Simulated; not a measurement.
Worked calculation: short-period [001] superlattice in sp3s* tight binding. Values are carried at full precision from step to step, so a last printed digit may differ when a step is redone from the rounded ones.

sp3s* tight binding, nearest neighbours only: anion (a) at 0, cation (c) at a/4 (1,1,1), orbitals s, px, py, pz, s* on each; k in units of 2 pi/a. With phases e_j = exp(i (pi/2) k.n_j) for n = (1,1,1), (1,-1,-1), (-1,1,-1), (-1,-1,1): g0 = (e1+e2+e3+e4)/4, g1 = (e1+e2-e3-e4)/4, g2 = (e1-e2+e3-e4)/4, g3 = (e1-e2-e3+e4)/4. The diagonal holds the levels Esa, Epa, Exa (s*) and Esc, Epc, Exc. Anion-cation block: <sa|sc> = Vss g0; <sa|xc> = Vsapc g1; <xa|sc> = -Vscpa g1; <xa|xc> = Vxx g0; <xa|yc> = <ya|xc> = Vxy g3, <xa|zc> = <za|xc> = Vxy g2, <ya|zc> = <za|yc> = Vxy g1; <s*a|xc> = Vxapc g1; <xa|s*c> = -Vpaxc g1; y and z take g2 and g3 in place of g1; s-s* and s*-s* vanish.

Parameters, chosen for this exercise (A near a published set for InAs, B for GaAs; the strain from their mismatch of about 7 % is left out; the results hold for these values, not for the real material): pA = (-9.528, 0.911, -2.72, 3.725, 7.414, 6.749, -5.598, 1.835, 4.469, 3.027, 5.442, 3.37, 3.918) eV (order Esa, Epa, Esc, Epc, Exa, Exc, Vss, Vxx, Vxy, Vsapc, Vscpa, Vxapc, Vpaxc); pB = (-8.344, 1.041, -2.663, 3.678, 8.602, 6.736, -6.464, 1.959, 5.093, 4.473, 5.776, 4.839, 4.797) eV (the same for B); dEv = 0.25 eV (valence offset: Ev(B) lies this far below Ev(A)); n = 1 (monolayers of A); m = 1 (monolayers of B).

## Band line-up of the two bulk crystals

Edges on the common scale: Ev, the conduction level at Gamma, the minimum on (kx,0,0) for kx from 0.5 to 1, and the level at X.

Edges (eV):
```
crystal       Ev   Gamma  Delta minimum       X
A         0.0000  0.4220         2.2803  2.2803
B        -0.2500  1.3090         1.7898  1.7898
```

For Gamma electrons A is the well, 0.887 eV deep; for X electrons B is, 0.490 eV deep; holes sit in A.

## Shifted levels

Planes alternate anion, cation along [001], a/4 apart; at zero in-plane momentum s, pz, s* form one block. All levels of A are shifted so that its Ev (lower root of [[Epa, Vxx], [Vxx, Epc]]) is 0, and those of B so that its Ev is -dEv. A monolayer is an anion plane and the cation plane above it; an anion between unlike cations takes the mean of the two anion levels; each bond takes the couplings of its cation. Block from an anion to the cation above: U with Vss/2 (s,s), Vsapc/2 (s,z), -Vscpa/2 (z,s), Vxx/2 (z,z), Vxapc/2 (s*,z), -Vpaxc/2 (z,s*); to the cation below: the same with the s-z and s*-z signs reversed. The cell of n + m monolayers is closed with the phase exp(2 pi i q). No spin-orbit coupling. In this block 2 (n + m) levels are filled.

Parameters in the order Esa, Epa, Esc, Epc, Exa, Exc, Vss, Vxx, Vxy, Vsapc, Vscpa, Vxapc, Vpaxc. Find Ev of each set and shift the levels.

Ev before the shift (eV): A 0.0057, B -0.0019

Levels (eV):
```
plane                  s       p      s*
anion A          -9.5337  0.9053  7.4083
cation A         -2.7257  3.7193  6.7433
anion B          -8.5921  0.7929  8.3539
cation B         -2.9111  3.4299  6.4879
interface anion  -9.0629  0.8491  7.8811
```

## The matrix for n = 1, m = 1 at q = 0

Planes in the order a1, c1, a2, c2, ...; the A cations come first.

H (eV):
```
        sa1     za1     *a1     sc1     zc1     *c1     sa2     za2     *a2     sc2     zc2     *c2
sa1  -9.063       0       0  -2.799   1.514       0       0       0       0  -3.232  -2.236       0
za1       0   0.849       0  -2.721   0.917  -1.959       0       0       0   2.888   0.980   2.398
*a1       0       0   7.881       0   1.685       0       0       0       0       0  -2.420       0
sc1  -2.799  -2.721       0  -2.726       0       0  -2.799   2.721       0       0       0       0
zc1   1.514   0.917   1.685       0   3.719       0  -1.514   0.917  -1.685       0       0       0
*c1       0  -1.959       0       0       0   6.743       0   1.959       0       0       0       0
sa2       0       0       0  -2.799  -1.514       0  -9.063       0       0  -3.232   2.236       0
za2       0       0       0   2.721   0.917   1.959       0   0.849       0  -2.888   0.980  -2.398
*a2       0       0       0       0  -1.685       0       0       0   7.881       0   2.420       0
sc2  -3.232   2.888       0       0       0       0  -3.232  -2.888       0  -2.911       0       0
zc2  -2.236   0.980  -2.420       0       0       0   2.236   0.980   2.420       0   3.430       0
*c2       0   2.398       0       0       0       0       0  -2.398       0       0       0   6.488
```

## Levels of the small cell

Diagonalise (s, pz, s* block of a cell with n = 1, m = 1; px and py are apart). The lowest 4 levels are filled. Give the share of the cation weight of the lowest empty level that lies on the A cations, c1.

levels (eV): [-12.761, -10.207, -7.370, -0.133, 0.831, 1.978, 2.389, 4.556, 6.639, 7.881, 9.652, 10.623]

share on A cations = 0.576

The lowest empty level is number 5, at 0.831 eV.

## Checks

- Cell of two equal monolayers against the bulk levels at Gamma and X: they agree to 1e-10 or better.

Computed by a small Python program: `OMP_NUM_THREADS=1 python calculate.py 1480585 1480586 out.jsonl` (the numbers bound the seed that draws the inputs); one thread of a shared host (Intel(R) Xeon(R) Processor @ 2.30GHz), about 0.3 s for the whole set of steps.
